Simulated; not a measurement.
Inputs raised by 5 %, one at a time: sheet resistance and Hall data of a diffused or implanted layer. Computed by a small Python program. Command: `OMP_NUM_THREADS=1 python calculate.py 3018666 3018667 out.jsonl layer sens`. One thread of a shared host (Intel(R) Xeon(R) Processor @ 2.30GHz), about 0.01 s of CPU time with the checks.

Carriers are taken equal to the net active doping down to the junction (full ionisation, which deep dopants in wide-gap hosts do not reach; no spill-over, no depletion), and the Hall factor is 1.

Inputs (values chosen for the exercise, modelled on donors in GaAs): mu_min = 519 cm^2/(V s); mu_max = 9380 cm^2/(V s); N_ref = 6.4e+16 1/cm^3; exponent alpha = 0.39; peak concentration N_0 = 4.8e+16 1/cm^3; length scale l = 980 nm; background doping N_B (opposite type) = 1.6e+15 1/cm^3.

Profile: box. Activation: complete.

Constants: e = 1.602176634e-19 C.

Method:
- N(x) = N_0 down to x_j = l, dose N_0 l.
- Mobility mu = mu_min + (mu_max - mu_min)/(1 + (N_t/N_ref)^alpha), N_t = active doping + N_B; carriers n = active doping - N_B, all dopants active.
- Integrals from x_0 (0 unless stated) to x_j by the midpoint rule on 400 even intervals: 1/R_s = e int n mu dx; sheet density n_s = int n dx; Hall sheet density (int n mu dx)^2/int n mu^2 dx; Hall mobility int n mu^2 dx/int n mu dx.
- Mean conductivity 1/(R_s x_j); mean mobility 1/(e n_s R_s).

Runs; columns: (1) input moved; (2) from; (3) to; (4) sheet resistance R_s (ohm); (5) Hall mobility (cm^2/(V s)); (6) junction depth x_j (nm); (7) Hall sheet density (1/cm^2):
```
(1)                                                 (2)       (3)     (4)     (5)   (6)         (7)
base run                                              -         -  265.52  5169.5   980  4.5472e+12
peak concentration N_0 (1/cm^3)                 4.8e+16  5.04e+16  254.47  5128.8   980  4.7824e+12
length scale l (nm)                                 980      1029  252.87  5169.5  1029  4.7746e+12
background doping N_B (opposite type) (1/cm^3)  1.6e+15  1.68e+15  266.05  5168.1   980  4.5394e+12
mu_min (cm^2/(V s))                                 519    544.95  264.89  5181.9   980  4.5472e+12
mu_max (cm^2/(V s))                                9380      9849  253.45  5415.7   980  4.5472e+12
N_ref (1/cm^3)                                  6.4e+16  6.72e+16  263.38  5211.6   980  4.5472e+12
```

Exponents ln(y'/y) / ln(x'/x):
```
input                                  sheet resistance R_s  Hall mobility  junction depth x_j  Hall sheet density
peak concentration N_0                               -0.871         -0.162                   0               1.034
length scale l                                       -1.000          0.000                   1               1.000
background doping N_B (opposite type)                 0.041         -0.006                   0              -0.035
mu_min                                               -0.049          0.049                   0               0.000
mu_max                                               -0.953          0.953                   0               0.000
N_ref                                                -0.166          0.166                   0               0.000
```

To which inputs is each result most sensitive?

Among the inputs moved here: sheet resistance R_s answers most in size to length scale l (exponent -1.000), next to mu_max (-0.953). Its exponent -1.000 in length scale l: the profile only stretches. Hall mobility answers most in size to mu_max (exponent +0.953), next to N_ref (+0.166); its exponent is below 0.0005 for length scale l. Junction depth x_j answers most in size to length scale l (exponent +1.000); its exponent is below 0.0005 for peak concentration N_0, background doping N_B (opposite type), mu_min, mu_max, N_ref. Its exponent +1.000 in length scale l: the profile only stretches. Hall sheet density answers most in size to peak concentration N_0 (exponent +1.034), next to length scale l (+1.000); its exponent is below 0.0005 for mu_min, mu_max, N_ref.

Extremes, crossings and ranges named in words are read from the listed rows.
